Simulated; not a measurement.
Sublimation growth of silicon carbide: vapour species, transport through an inert gas, growth rate and heat balance: one step, computed by a small program. Command: `OMP_NUM_THREADS=1 python calculate.py 3121422 3121423 out.jsonl pvt walk`. One thread of a shared host (Intel(R) Xeon(R) Processor @ 2.30GHz), about 0.01 s of CPU time with the checks.

One-dimensional transport from source to seed; both surfaces are in equilibrium with SiC and carbon. Silicon is in excess in the vapour, so the carbon flux sets the growth. Molar volume of SiC 12.47 cm^3/mol; masses 28.09, 68.18 and 52.11 g/mol for Si, Si2C and SiC2.

Problem. Transport and growth rate. log10(p_i/Pa) = A_i - B_i/T. D = D0 (T_m/273)^n (1e5/p) at the mean temperature T_m. Flux of species i: J_i = (p_source - p_seed)/(R_d + R_i), R_d = k_B T_m L/D, R_i = 2 sqrt(2 pi m_i k_B T_m)/alpha for the two surfaces. Growth rate = (J_Si2C + 2 J_SiC2) V_m/N_A. Excess silicon = (J_Si + 2 J_Si2C + J_SiC2)/(J_Si2C + 2 J_SiC2) - 1.

Inputs (values chosen for the exercise, of the order of those over SiC in contact with graphite):
```
quantity,value,unit
A(Si),12.83,-
B(Si),27520,K
A(Si2C),14.91,-
B(Si2C),34120,K
A(SiC2),15.06,-
B(SiC2),34030,K
seed temperature T,2260,K
source less seed temperature,41,K
gap L,3,cm
inert gas pressure p,110,Pa
diffusivity at 273 K and 1e5 Pa,0.16,cm^2/s
temperature exponent of D,1.75,-
sticking coefficient alpha,0.31,-
boule length,2.2,cm
```

Constants: k_B = 1.380649e-23 J/K; u = 1.6605390666e-27 kg; N_A = 6.02214076e+23 1/mol.

Give: D; R_d/R_i for SiC2; fluxes; growth rate; excess silicon per SiC grown; time for the boule at this rate.

Solution.

D = 5970 cm^2/s

R_d/R_i for SiC2 = 1.874

fluxes (1/(cm^2 s)): Si 1.324e+17, Si2C 2.187e+16, SiC2 3.543e+16

growth rate = 0.06913 mm/h

excess silicon per SiC grown = 1.281

time for the boule at this rate = 318.2 h

Gas and surfaces share the resistance. These fluxes carry 1.3 silicon atoms per SiC beyond what growth needs; they must escape or react with the walls, and the source is left rich in carbon.
